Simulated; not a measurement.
Worked calculation: gas equilibrium in the Si-H-Cl system over solid silicon: deposition, etching and selectivity. Computed by a small Python program that keeps every step. Command: `OMP_NUM_THREADS=1 python calculate.py 3017807 3017808 out.jsonl sicl walk`. One thread of a shared host (Intel(R) Xeon(R) Processor @ 2.30GHz), about 0.5 s of CPU time with the checks. Intermediate numbers are printed to about 5 digits and carried at full precision; extremes and crossings named in words are read from the listed rows.

Ideal gas over pure silicon; species H2, HCl, SiCl4, SiHCl3, SiH2Cl2, SiCl2; Cl2 and SiH4 are negligible. Pressures in bar.

Inputs (values chosen for the exercise, modelled on the Si-H-Cl system):
```
quantity                        value  unit
temperature T                    1050     K
pressure p                        0.1   bar
source per H2 in the feed y_s   0.013     -
HCl per H2 in the feed y_h     0.0012     -
start: log10 p(HCl)/bar           1.5     -
largest number of steps             6     -
```

Silicon source: SiH2Cl2.

dH of formation from Si, H2, Cl2 (kJ/mol): HCl -94.84, SiCl4 -663.1, SiHCl3 -497.6, SiH2Cl2 -323.6, SiCl2 -170.9

dS of formation (J/(mol K)): HCl 5.95, SiCl4 -125, SiHCl3 -106, SiH2Cl2 -93.6, SiCl2 35.8

Constants: R = 8.314462618 J/(mol K).

## Equilibrium constants

K_i = exp[-(dH_i - T dS_i)/(R T)]. Eliminating Cl2 with HCl, a species SiH_a Cl_c has p = K_i K_HCl^(-c) p(HCl)^c p(H2)^((a - c)/2) =: Q_i p(HCl)^c p(H2)^((a - c)/2).

log10 K_i: HCl 5.029, SiCl4 26.458, SiHCl3 19.217, SiH2Cl2 11.209, SiCl2 10.372

log10 Q_i: SiCl4 6.3427, SiHCl3 4.1308, SiH2Cl2 1.1514, SiCl2 0.3141

## Ratios in the feed

Per H2: Cl = 2 y_s + y_h, H = 2 + 2 y_s + y_h, Si = y_s. Cl/H is conserved; Si/Cl is not.

Cl/H = 0.013418

Si/Cl in the feed = 0.47794

## Solving for the gas

Two unknowns: for a trial p(HCl), p(H2) follows from the sum of pressures = p; the residual is r = log10[(sum c p)/(2 p(H2) + sum a p)] - log10(Cl/H), the sums running over all species with c chlorine and a hydrogen atoms, HCl included. Newton steps in log10 p(HCl) with a backward difference of 1e-6; where no p(H2) fits (a dash) the trial is lowered by 0.5 and later steps stay below it, by halving; the larger root for p(H2) is taken; stop at |r| < 1e-10.

Iteration:
```
step  log10 p(HCl)  p(H2) (bar)  residual r
1              1.5            -           -
2              1.0            -           -
3              0.5            -           -
4              0.0            -           -
5             -0.5            -           -
6             -1.0            -           -
```

partial pressures (bar): H2 0, HCl 0, SiCl4 0, SiHCl3 0, SiH2Cl2 0, SiCl2 0

converged (1 yes, 0 no) = 0

Not converged within the cap (the zero pressures are placeholders, not results): the start lies far too high, where HCl and the chlorosilanes alone exceed the total pressure, and the steps were spent walking down.

Reruns converge with start: log10 p(HCl)/bar = -2.0; or with largest number of steps = 60.
